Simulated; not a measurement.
# Speciation in dilute and buffered hydrofluoric acid, oxide etch rate and bath loading, step by step

A worked calculation. Computed by a small Python program that keeps every step. Command: `OMP_NUM_THREADS=1 python calculate.py 3120583 3120584 out.jsonl hfetch walk`. One thread of a shared host (Intel(R) Xeon(R) Processor @ 2.30GHz), about 0.01 s of CPU time with the checks. Intermediate numbers are printed to about 5 digits and carried at full precision; extremes and crossings named in words are read from the listed rows.

Concentrations stand for activities, NH4+ and Cl- are spectators, and water ionisation is neglected. H, F and HF2 denote the ions H+, F- and HF2-. The base temperature is 298 K.

Inputs (values chosen for the exercise, of the order of those for thermal oxide at room temperature):
```
quantity                            value            unit
HF added                             0.12           mol/L
NH4F added                           0.16           mol/L
HCl added                               0           mol/L
K1 = [H][F]/[HF]                 0.000746           mol/L
K2 = [HF2]/([HF][F])                 3.78           L/mol
K3 = [H2F2]/[HF]^2                   2.92           L/mol
rate constant of neutral HF k_a        12  nm L/(min mol)
rate constant of HF2 k_b               66  nm L/(min mol)
activation energy                    0.37              eV
temperature error                     1.9               K
oxide removed per wafer               250              nm
wafer diameter                         30              cm
bath volume                            10               L
wafers processed                      100               -
```

Constants: k_B = 8.617333262e-05 eV/K.

## One trial

Fluoride balance: [HF] + [F] + 2 [HF2] + 2 [H2F2] = HF added + NH4F added. Acid balance: [H] + [HF] + [HF2] + 2 [H2F2] = HF added + HCl added. For a trial [H], [HF] = [H][F]/K1, and the fluoride balance is a quadratic in [F]. Take pH = 3. The residual is the left side of the acid balance less the right.

[F] = 0.072854 mol/L

[HF] = 0.097659 mol/L

[HF2] = 0.026894 mol/L

[H2F2] = 0.027849 mol/L

residual = 0.061252 mol/L

The residual is positive: the trial holds too much acid, so the pH lies above 3.

## Bisection in pH

Ten halvings of the interval from -1 to 7; a positive residual moves the lower end up.

Steps:
```
step        low    high  trial pH  residual (mol/L)
1     -1.000000  7.0000    3.0000        6.1252e-02
2      3.000000  7.0000    5.0000       -1.1264e-01
3      3.000000  5.0000    4.0000       -6.6590e-02
4      3.000000  4.0000    3.5000       -9.5790e-03
5      3.000000  3.5000    3.2500        2.5711e-02
6      3.250000  3.5000    3.3750        7.7838e-03
7      3.375000  3.5000    3.4375       -9.9645e-04
8      3.375000  3.4375    3.4062        3.3723e-03
9      3.406250  3.4375    3.4219        1.1821e-03
10     3.421875  3.4375    3.4297        9.1349e-05
```

## Equilibrium

The root is refined to 1e-13 in pH = -log10 [H].

pH = 3.4303

[F] = 0.12905 mol/L

[HF] = 0.064219 mol/L

[HF2] = 0.031325 mol/L

[H2F2] = 0.012042 mol/L

The largest share of the fluorine, 46 %, is in F-.

## Etch rate

Rate = k_a ([HF] + 2 [H2F2]) + k_b [HF2], an empirical two-term form. Time = oxide/rate; a temperature error changes the rate by exp((E_a/k_B)(1/298 - 1/(298 + error))) - 1.

etch rate = 3.1271 nm/min

share of HF2 in the rate = 66.115 %

etch time = 4796.7 s

rate change from the temperature error = 9.5579 %

## Trading HF for NH4F at fixed fluoride

Total fluoride is held at HF + NH4F added, without HCl; x is the share added as HF.

Against x:
```
x         pH  [F] (mol/L)  [HF] (mol/L)  [HF2] (mol/L)  rate (nm/min)
0.05  4.7009      0.25924       0.00692       0.006781         0.5339
0.15  4.1394      0.22024       0.02142       0.017831         1.4660
0.30  3.7068      0.16808       0.04425       0.028115         2.5239
0.40  3.4884      0.13730       0.05978       0.031025         3.0155
0.50  3.2896      0.10939       0.07527       0.031125         3.3546
0.60  3.0949      0.08404       0.09055       0.028765         3.5596
0.75  2.7765      0.05026       0.11272       0.021414         3.6563
0.90  2.3391      0.02168       0.13308       0.010904         3.5579
1.00  1.8919      0.00832       0.14309       0.004502         3.4492
```

[HF2] is largest at x = 0.5 and the rate at x = 0.75 among these rows; HF2 needs both HF and F. At its best the mixture etches 1.06 times as fast as HF alone.

## Bath loading

Loading: SiO2 + 6 HF -> 2 H + SiF6(2-) + 2 H2O. With y mol/L of oxide dissolved, 6 y of fluoride is bound and 4 y of acid is used up: the balances use fluoride - 6 y and acid - 4 y. y = wafers x area x thickness x 0.03745 mol/cm^3/volume, one face of each wafer.

oxide dissolved y = 6.6180 mmol/L

pH after loading = 3.4948

rate after loading = 2.4364 nm/min

change of the rate = -22.089 %

Checks made by the program: charge balance [H] + [NH4] = [F] + [HF2] + [Cl] (relative difference below 1e-10).
